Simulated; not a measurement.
# Ellingham lines: oxide stability, oxygen pressures, gas ratios and reactions at interfaces, step by step

A worked calculation. Computed by a small Python program that keeps every step. Command: `OMP_NUM_THREADS=1 python calculate.py 3018670 3018671 out.jsonl elling walk`. One thread of a shared host (Intel(R) Xeon(R) Processor @ 2.30GHz), about 0.01 s of CPU time with the checks. Intermediate numbers are printed to about 6 digits and carried at full precision; extremes and crossings named in words are read from the listed rows.

dG = dH - T dS with constant dH and dS, pure solids at unit activity unless said otherwise, pressures in bar. The gas reaction is 2 CO + O2 -> 2 CO2. Melting, changes of phase, lower oxides and carbides, which would bend or add lines, are left out.

Inputs (values chosen for the exercise, modelled on HfO2 (oxide 1) and CoO (oxide 2)):

| quantity | value | unit |
|---|---|---|
| dH of oxide 1 | -1139 | kJ/mol O2 |
| dS of oxide 1 | -190 | J/(mol K) |
| dH of oxide 2 | -471 | kJ/mol O2 |
| dS of oxide 2 | -141 | J/(mol K) |
| dH of the gas reaction | -565 | kJ/mol O2 |
| dS of the gas reaction | -174 | J/(mol K) |
| metal atoms per O2 in oxide 1, n | 1 | - |
| activity of metal 1 in an alloy | 0.00012 | - |
| temperature T | 775 | K |
| gas ratio supplied, reducing over oxidising | 300 | - |
| dH of 2 C + O2 -> 2 CO | -223 | kJ/mol O2 |
| dS of 2 C + O2 -> 2 CO | 175 | J/(mol K) |

Reactions per mole of O2: Hf + O2 -> oxide 1; 2 Co + O2 -> oxide 2. Gas buffer: CO/CO2.

Constants: R = 8.314462618 J/(mol K).

## Free energies and dissociation pressures

dG = dH - T dS; metal and oxide coexist at log10 p(O2) = dG/(R T ln 10).

dG of oxide 1 = -991.75 kJ/mol O2

dG of oxide 2 = -361.725 kJ/mol O2

log10 p(O2) of oxide 1 = -66.8422

log10 p(O2) of oxide 2 = -24.3796

Oxide 1 lies lower, so its metal takes oxygen from the other oxide. Such pressures are far below any vacuum and are set only by buffers.

## Displacement at an interface

Metal 2 + oxide 1 -> metal 1 + oxide 2 has dG_x = dG_2 - dG_1 per mole of O2 moved. With metal 1 dissolved at activity a the reaction gains n R T ln a; it is at equilibrium for log10 a* = -dG_x/(n R T ln 10). The lines cross at T_x = (dH_2 - dH_1)/(dS_2 - dS_1).

dG_x, pure metals = 630.025 kJ/mol O2

dG_x at the activity a = 571.851 kJ/mol O2

log10 a* = -42.4626

Crossing temperature T_x: none between 300 and 2500 K

Oxide 1 is stable against metal 2, which can dissolve metal 1 only up to the activity 10^-42.5. Compounds of the two metals and mixed oxides are left out and can change the verdict.

## The gas buffer

log10 p(O2) of the gas = dG_gas/(R T ln 10) - 2 log10(ratio); an oxide is in equilibrium with the ratio log10 r* = (dG_gas - dG_oxide)/(2 R T ln 10).

dG of the gas reaction = -430.15 kJ/mol O2

log10 p(O2) of the gas = -33.9456

log10 r* of oxide 1 = 18.9254

log10 r* of oxide 2 = -2.30586

The gas oxidises metal 1 and keeps metal 2 clean: selective oxidation. The window for selective oxidation is 21.23 decades of the ratio wide. Caution: at 1 bar of CO this gas lies below the carbon line and would drop soot, so the ratio cannot be held.

## Temperature at which the supplied gas reduces oxide 1; reduction by carbon

With r* the gas ratio in equilibrium with oxide 1 (a higher ratio reduces it), r* = ratio at T_r = (dH_gas - dH_1)/(dS_gas - dS_1 + 2 R ln ratio), given only if between 300 and 2500 K. Carbon reduces oxide 1 at 1 bar of CO above T_C = (dH_C - dH_1)/(dS_C - dS_1); log10 p(CO) at T = (dG_1 - dG_C)/(2 R T ln 10).

T_r: none between 300 and 2500 K

T_C = 2509.59 K

log10 p(CO) = -21.3357

The CO line falls with T because the reaction makes gas, while oxide lines rise, so they cross. Pumping CO down to 1e-6 bar lowers T_C to 1540 K. Caution: T_C lies far above the range where constant dH and dS hold.

## The diagram

dG = dH - T dS for each reaction; the gas line is dG_gas - 2 R T ln(ratio), that is R T ln p(O2) of the supplied gas; the ratio in equilibrium with an oxide is log10 r* = (dG_gas - dG_oxide)/(2 R T ln 10).

Lines (kJ/mol O2):

| T (K) | oxide 1 | oxide 2 | supplied gas | log10 r* 1 | log10 r* 2 |
|---|---|---|---|---|---|
| 500 | -1044.0 | -400.50 | -525.424 | 29.5642 | -4.04811 |
| 650 | -1015.5 | -379.35 | -513.551 | 22.6453 | -2.91504 |
| 800 | -987.0 | -358.20 | -501.678 | 18.3209 | -2.20687 |
| 950 | -958.5 | -337.05 | -489.805 | 15.3622 | -1.72233 |
| 1100 | -930.0 | -315.90 | -477.933 | 13.2104 | -1.36995 |
| 1250 | -901.5 | -294.75 | -466.060 | 11.5750 | -1.10213 |
| 1400 | -873.0 | -273.60 | -454.187 | 10.2900 | -0.89170 |
| 1600 | -835.0 | -245.40 | -438.356 | 8.9515 | -0.67251 |

Oxide 1 is stable in the supplied gas at all these T. Oxide 2 is reduced in the supplied gas at all these T. The gap of log10 r* between the oxides goes from 33.6 to 9.6 decades: it is the difference in dG over 2 R T ln 10. Caution: where the gas line lies below dH_C - T dS_C, the line of 2 C + O2 -> 2 CO, as it does in the colder rows at least, a gas at 1 bar of CO would drop soot.

Checks made by the program: the equilibrium ratio against the equilibrium constant of the reduction (relative difference below 1e-10).
